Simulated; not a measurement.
Sublimation growth of silicon carbide: vapour species, transport through an inert gas, growth rate and heat balance: one step, computed by a small program. Command: `OMP_NUM_THREADS=1 python calculate.py 3120448 3120449 out.jsonl pvt walk`. One thread of a shared host (Intel(R) Xeon(R) Processor @ 2.30GHz), about 0.01 s of CPU time with the checks.

One-dimensional transport from source to seed; both surfaces are in equilibrium with SiC and carbon. Silicon is in excess in the vapour, so the carbon flux sets the growth. Molar volume of SiC 12.47 cm^3/mol; masses 28.09, 68.18 and 52.11 g/mol for Si, Si2C and SiC2.

Question. Vapour at seed and source. log10(p_i/Pa) = A_i - B_i/T. Si/C = (p_Si + 2 p_Si2C + p_SiC2)/(p_Si2C + 2 p_SiC2); the carbon carried is p_Si2C + 2 p_SiC2.

Inputs (values chosen for the exercise, of the order of those over SiC in contact with graphite): A(Si) = 12.83; B(Si) = 27450 K; A(Si2C) = 14.85; B(Si2C) = 34220 K; A(SiC2) = 15.16; B(SiC2) = 34110 K; seed temperature T = 2290 K; source less seed temperature = 22 K.

Give: pressures at the seed; pressures at the source; Si/C in the vapour at the seed; total at the source; ratio of carbon carried, source over seed.

Answer.

pressures at the seed (Pa): Si 6.9679, Si2C 0.8068, SiC2 1.8399

pressures at the source (Pa): Si 9.0607, Si2C 1.1193, SiC2 2.5500

Si/C in the vapour at the seed = 2.3227

total at the source = 12.730 Pa

ratio of carbon carried, source over seed = 1.3862

Si is the main species at the seed.
